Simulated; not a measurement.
# Charge stability of a double quantum dot, constant-interaction model with a charge sensor, step by step

Computed by a small program: `OMP_NUM_THREADS=1 python calculate.py 2470118 2470119 out.jsonl`, one thread of a shared Intel Xeon 2.30GHz, about 0.01 s for the whole run. Printed values are rounded.

Capacitance matrix C = [[C1, -Cm], [-Cm, C2]], C1 = G1 + X1 + Cm + L1, C2 = G2 + X2 + Cm + L2. Gate charges n1 = (G1 V1 + X1 V2)/q, n2 = (X2 V1 + G2 V2)/q. The state (N1, N2) has U = (1/2) d^T E d with d = (N1 - n1, N2 - n2) and E = q^2 C^(-1). Leads at 0 V; no tunnel coupling, spin or level spacing. The sensor reads s1 <N1> + s2 <N2>.

Values chosen for this exercise: gate 1 to dot 1 G1 = 16 aF; gate 2 to dot 2 G2 = 20 aF; gate 2 to dot 1 X1 = 2.6 aF; gate 1 to dot 2 X2 = 2.9 aF; between the dots Cm = 17 aF; dot 1 to leads and ground L1 = 54 aF; dot 2 to leads and ground L2 = 45 aF; sensor weight of dot 1 s1 = 0.66; sensor weight of dot 2 s2 = 0.22; temperature T = 0.69 K; voltage of gate 1 V1 = 8.89 mV; voltage of gate 2 V2 = 11.1 mV.

Constants: q = 1.602176634e-19 C, kB = 1.380649e-23 J/K, Vt = kB T/q. Results are converted to the units shown.

## Charging energies and lever arms

E = q^2 C^(-1) holds EC1, EC2 on the diagonal and ECm off it; the lever arms are A = C^(-1) [[G1, X1], [X2, G2]] (row: dot, column: gate).

C (aF):

|  | 1 | 2 |
|---|---|---|
| 1 | 89.6 | -17 |
| 2 | -17 | 84.9 |

E (meV):

|  | 1 | 2 |
|---|---|---|
| 1 | 1.85876 | 0.37219 |
| 2 | 0.37219 | 1.96166 |

lever arms (eV/V):

|  | 1 | 2 |
|---|---|---|
| 1 | 0.192360 | 0.076624 |
| 2 | 0.072675 | 0.250914 |

gate charges: n1 1.06792, n2 1.54653

ECm is 19.5 % of the geometric mean of EC1 and EC2.

## Energies and occupation of the charge states

U for N1, N2 = 0, 1, 2; p is proportional to exp(-U/kB T), normalised over these nine states.

| state | U (meV) | p |
|---|---|---|
| (0,0) | 4.02051 | 0.000000 |
| (0,1) | 1.57011 | 0.000000 |
| (0,2) | 1.08137 | 0.000000 |
| (1,0) | 2.38928 | 0.000000 |
| (1,1) | 0.31107 | 0.123448 |
| (1,2) | 0.19452 | 0.876546 |
| (2,0) | 2.61681 | 0.000000 |
| (2,1) | 0.91079 | 0.000005 |
| (2,2) | 1.16643 | 0.000000 |

mean charges: <N1> 1.00000, <N2> 1.87655
sensor signal = 1.07284

The ground state is (1,2), 0.117 meV (1.96 kB T) below (1,1).

## Triple points

The states (0,0), (1,0), (0,1) meet where E n = (EC1/2, EC2/2), and (1,1), (1,0), (0,1) where E n = (EC1/2 + ECm, EC2/2 + ECm); the gate voltages follow from n.

gate charges:

|  | n1 | n2 |
|---|---|---|
| electron point | 0.415674 | 0.421133 |
| hole point | 0.584326 | 0.578867 |

gate voltages (mV):

|  | V1 | V2 |
|---|---|---|
| electron point | 3.70139 | 2.83695 |
| hole point | 5.22067 | 3.88024 |

distance between the points = 1.84300 mV

The line between the two points is the (1,0)-(0,1) transition, where an electron moves from dot to dot.
